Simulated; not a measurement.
# Interface traps by the conductance method, a continuum of levels: effects of single changes

MOS capacitor on an n-type substrate; psi is the band bending, negative in depletion; only majority carriers are counted. The traps exchange electrons with the conduction band; their admittance lies in parallel with Cd, and that pair in series with Cox and Rs. w = 2 pi f.

Values chosen for this exercise; band and dielectric values close to those of silicon: temperature T = 200 K; relative permittivity eps_r = 11.7; donor density Nd = 5.2e15 cm^-3; equivalent oxide thickness EOT = 15 nm; band bending psi ps = -0.156 V; capture cross-section for electrons sn = 3.8e-15 cm^2; thermal velocity vth = 1.9e7 cm/s; interface trap density Dit = 4e11 cm^-2 eV^-1; series resistance times area Rs = 0 ohm cm^2.

Constants: q = 1.602176634e-19 C, kB = 1.380649e-23 J/K, Vt = kB T/q, eps0 = 8.8541878128e-14 F/cm where lengths are in cm. Results are converted to the units shown.

Each table varies one quantity; the others keep the values above.

## The peak against band bending

Cox = 3.9 eps0/EOT, LD = sqrt(eps0 eps_r Vt/(q Nd)), u = psi/Vt, Cd = (eps0 eps_r/(sqrt(2) LD)) |exp(u) - 1|/sqrt(exp(u) - u - 1); ns = Nd exp(u); tau = 1/(sn vth ns), Cit = q Dit (Dit per eV). With x = w tau: Gp/w = Cit ln(1 + x^2)/(2 x), Cp = Cd + Cit arctan(x)/x. The peak lies at x = 1.9803 with Gp/w = 0.40237 Cit. Dit and sn are taken as constant. The last column is the peak Gm/w reading at that frequency, Z = Rs + 1/(i w Cox) + 1/(Gp + i w Cp); the bridge reads 1/Z = Gm + i w Cm.

The peak against band bending:
```
ps (V)	tau (s)	peak frequency (Hz)	Cd (nF/cm^2)	Gm/w there (nF/cm^2)
-0.034	1.9152e-8	1.6456e7	129.20	8.7169
-0.06	8.6575e-8	3.6405e6	96.765	10.338
-0.086	3.9135e-7	8.0535e5	78.612	11.449
-0.112	1.7690e-6	1.7816e5	67.371	12.230
-0.138	7.9966e-6	39413	59.756	12.805
-0.164	3.6147e-5	8719.1	54.221	13.249
-0.19	1.6340e-4	1928.9	49.977	13.605
-0.215	6.9698e-4	452.20	46.712	13.889
-0.241	0.0031506	100.04	43.915	14.139
```

The peak frequency falls from 1.65e7 to 100 Hz, a decade for every 39.7 mV of band bending, since ns falls as exp(psi/Vt). A bridge working from 100 Hz to 1 MHz sees the peak in 7 of these 9 rows, a window of 0.159 eV. The height of Gp/w stays at 25.8 nF/cm^2, while the reading Gm/w rises from 8.72 to 14.1 nF/cm^2.

## Sensitivity to the trap density

At the peak frequency, f = 13870 Hz. Z = Rs + 1/(i w Cox) + 1/(Gp + i w Cp); the bridge reads 1/Z = Gm + i w Cm. Ignoring Rs: Gp/w = w Cox^2 Gm/[Gm^2 + w^2 (Cox - Cm)^2].

Sensitivity to the trap density:
```
Dit (cm^-2 eV^-1)	Cit/Cox	Gp/w (nF/cm^2)	Cm (nF/cm^2)	Gm/w (nF/cm^2)
1.3e10	0.0090476	0.83807	45.637	0.53873
3.7e10	0.025751	2.3853	47.015	1.5106
1.1e11	0.076556	7.0914	51.141	4.2931
3.3e11	0.22967	21.274	62.953	11.281
9.9e11	0.68901	63.822	92.631	23.457
2.9e12	2.0183	186.95	143.18	29.865
8.8e12	6.1245	567.31	191.58	20.457
```

Gp/w is proportional to Dit, while the reading Gm/w goes from 0.539 through a maximum of 29.9 (at Dit = 2.9e12 among the rows listed) to 20.5 nF/cm^2, as Dit^(0.99) between the first two rows and Dit^(-0.34) between the last two. Once Cit exceeds Cox the oxide limits the signal, and the extraction rests on the small difference Cox - Cm.

A small program, `OMP_NUM_THREADS=1 python calculate.py 2030029 2030030 out.jsonl`; Intel Xeon 2.30GHz, shared host, one thread, about 0.01 s.
